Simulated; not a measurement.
Sublimation growth of silicon carbide: vapour species, transport through an inert gas, growth rate and heat balance: one step, computed by a small program. Command: `OMP_NUM_THREADS=1 python calculate.py 3121319 3121320 out.jsonl pvt walk`. One thread of a shared host (Intel(R) Xeon(R) Processor @ 2.30GHz), about 0.01 s of CPU time with the checks.

One-dimensional transport from source to seed; both surfaces are in equilibrium with SiC and carbon. Silicon is in excess in the vapour, so the carbon flux sets the growth. Molar volume of SiC 12.47 cm^3/mol; masses 28.09, 68.18 and 52.11 g/mol for Si, Si2C and SiC2.

Task: Transport and growth rate. log10(p_i/Pa) = A_i - B_i/T. D = D0 (T_m/273)^n (1e5/p) at the mean temperature T_m. Flux of species i: J_i = (p_source - p_seed)/(R_d + R_i), R_d = k_B T_m L/D, R_i = 2 sqrt(2 pi m_i k_B T_m)/alpha for the two surfaces. Growth rate = (J_Si2C + 2 J_SiC2) V_m/N_A. Excess silicon = (J_Si + 2 J_Si2C + J_SiC2)/(J_Si2C + 2 J_SiC2) - 1.

Inputs (values chosen for the exercise, of the order of those over SiC in contact with graphite):
```
quantity                         value    unit
A(Si)                            12.83       -
B(Si)                            27500       K
A(Si2C)                          14.92       -
B(Si2C)                          34220       K
A(SiC2)                          15.14       -
B(SiC2)                          34120       K
seed temperature T                2360       K
source less seed temperature       120       K
gap L                             0.62      cm
inert gas pressure p              1200      Pa
diffusivity at 273 K and 1e5 Pa  0.089  cm^2/s
temperature exponent of D         1.78       -
sticking coefficient alpha           1       -
boule length                       1.1      cm
```

Constants: k_B = 1.380649e-23 J/K; u = 1.6605390666e-27 kg; N_A = 6.02214076e+23 1/mol.

Give: D; R_d/R_i for SiC2; fluxes; growth rate; excess silicon per SiC grown; time for the boule at this rate.

Result:

D = 360.60 cm^2/s

R_d/R_i for SiC2 = 21.311

fluxes (1/(cm^2 s)): Si 6.7430e+17, Si2C 1.7514e+17, SiC2 3.2063e+17

growth rate = 0.60858 mm/h

excess silicon per SiC grown = 0.64775

time for the boule at this rate = 18.075 h

Diffusion through the gas limits the rate. These fluxes carry 0.65 silicon atoms per SiC beyond what growth needs; they must escape or react with the walls, and the source is left rich in carbon.
